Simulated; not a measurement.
Worked calculation: diffusion-limited precipitation (Ham) of oxygen in silicon, with curvature and internal gettering. Computed by a small Python program that keeps every step. Command: `OMP_NUM_THREADS=1 python calculate.py 3026604 3026605 out.jsonl oxyprecip walk`. One thread of a shared host (Intel(R) Xeon(R) Processor @ 2.30GHz), about 0.02 s of CPU time with the checks. Intermediate numbers are printed to about 6 digits and carried at full precision; extremes and crossings named in words are read from the listed rows.

N equal spheres grow from a supersaturated solution; each draws the steady flux of an isolated sphere, and the matrix concentration C falls as they grow.

Inputs (values chosen for the exercise, modelled on interstitial oxygen and iron in Czochralski silicon):

| quantity | value | unit |
|---|---|---|
| oxygen concentration C0 | 8.4e+17 | 1/cm^3 |
| solubility prefactor | 9.2e+22 | 1/cm^3 |
| solubility energy | 1.53 | eV |
| diffusion prefactor | 0.13 | cm^2/s |
| diffusion energy | 2.54 | eV |
| oxygen density in the precipitate C_p | 4.6e+22 | 1/cm^3 |
| interface energy gamma | 0.47 | J/m^2 |
| precipitate density N | 2.3e+11 | 1/cm^3 |
| starting radius r0 | 4.6 | nm |
| temperature T | 825 | C |
| time t | 1 | h |
| metal diffusion prefactor | 0.0011 | cm^2/s |
| metal diffusion energy | 0.673 | eV |
| gettering temperature T_g | 700 | C |

Constants: k_B = 8.617333262e-05 eV/K; k_B = 1.380649e-23 J/K.

## Solubility, diffusivity and critical radius

C* and D are prefactor x exp(-energy/(k_B T)); S = C0/C*; capillary length l = 2 gamma/(C_p k_B T); critical radius r_c = l/ln S (strain ignored). Temperatures in kelvin are T(C) + 273.15.

solubility C* = 8.75196e+15 1/cm^3

diffusivity D = 2.86439e-13 cm^2/s

supersaturation S = 95.9785

capillary length l = 1.34780 nm

critical radius r_c = 0.295303 nm

r0 is 15.58 times r_c, so the particles grow. Caution: a critical radius of a few angstrom is a cluster of a few atoms, where a continuum interface energy is only a guide.

## Ham scales

Final radius without curvature: r_f = (r0^3 + 3 (C0 - C*)/(4 pi N C_p))^(1/3); time constant tau = 1/(4 pi N D r_f). Early law: r^2 = r0^2 + 2 D t (C0 - C*)/C_p.

final radius r_f = 26.6155 nm

time constant tau = 126.064 h

radius from the early law = 4.98867 nm

## Growth for the time t

dr/dt = D (C - C* exp(l/r))/(C_p r), C = C0 - (4 pi/3) N C_p (r^3 - r0^3), integrated adaptively (tolerance 1e-10); oxygen precipitated = C0 - C, its share of the excess = (C0 - C)/(C0 - C*).

radius r = 4.98713 nm

oxygen precipitated = 1.18333e+15 1/cm^3

share of the excess precipitated = 0.00142355

t/tau = 0.00793: depletion is not yet felt.

## Full kinetics against the limiting laws

Share precipitated = (4 pi/3) N C_p (r^3 - r0^3)/(C0 - C*). Early law as above; Avrami form 1 - exp(-(2t/(3 tau))^(3/2)), which has the early slope for r0 = 0; late law 1 - share proportional to exp(-t/tau). Early-law shares above 1 are formal, as that law ignores depletion.

Course of precipitation:

| t/tau | t (h) | r (nm) | share, full | share, early law | share, Avrami |
|---|---|---|---|---|---|
| 0.03 | 3.782 | 5.9305 | 0.005931 | 5.97066e-03 | 2.82443e-03 |
| 0.10 | 12.606 | 8.2160 | 0.024379 | 2.47998e-02 | 1.70660e-02 |
| 0.20 | 25.213 | 10.6062 | 0.058421 | 6.06659e-02 | 4.75203e-02 |
| 0.40 | 50.426 | 14.0368 | 0.142263 | 1.56000e-01 | 1.28645e-01 |
| 0.70 | 88.245 | 17.5485 | 0.282926 | 3.43957e-01 | 2.72975e-01 |
| 1.00 | 126.064 | 19.9780 | 0.419920 | 5.74824e-01 | 4.19770e-01 |
| 1.50 | 189.097 | 22.6195 | 0.611823 | 1.03748e+00 | 6.32121e-01 |
| 2.00 | 252.129 | 24.1959 | 0.750025 | 1.58259e+00 | 7.85533e-01 |
| 3.00 | 378.193 | 25.7231 | 0.902244 | 2.87969e+00 | 9.40894e-01 |
| 4.00 | 504.258 | 26.2841 | 0.962916 | 4.41177e+00 | 9.87153e-01 |

The share grows as t^1.26 between the second and third rows (3/2 for negligible r0). The early law is within 10 % in 4 of the 10 rows. Between the last rows 1 - share decays at a rate 0.97/tau (1/tau in the late limit without curvature). The Avrami form gives 0.632 against 0.612 at 1.5 tau and 0.987 against 0.963 at 4 tau; its exponent keeps growing as t^(3/2), and it leaves out the curvature that keeps some oxygen in solution.

## Gettering of a fast metal

The precipitates act as perfect sinks: tau_g = 1/(4 pi N r D_m) with r after the time t, D_m = prefactor x exp(-energy/(k_B T_g)); mean spacing N^(-1/3).

metal diffusivity D_m = 3.59783e-07 cm^2/s

gettering time tau_g = 1.92829 s

mean spacing = 1.63214 um

Caution: one size class, no nucleation, no strain and no self-interstitials: real distributions coarsen, and the sinks work only while the metal is supersaturated.

Checks made by the program: integration without curvature against Ham's closed form (relative difference 2e-10).
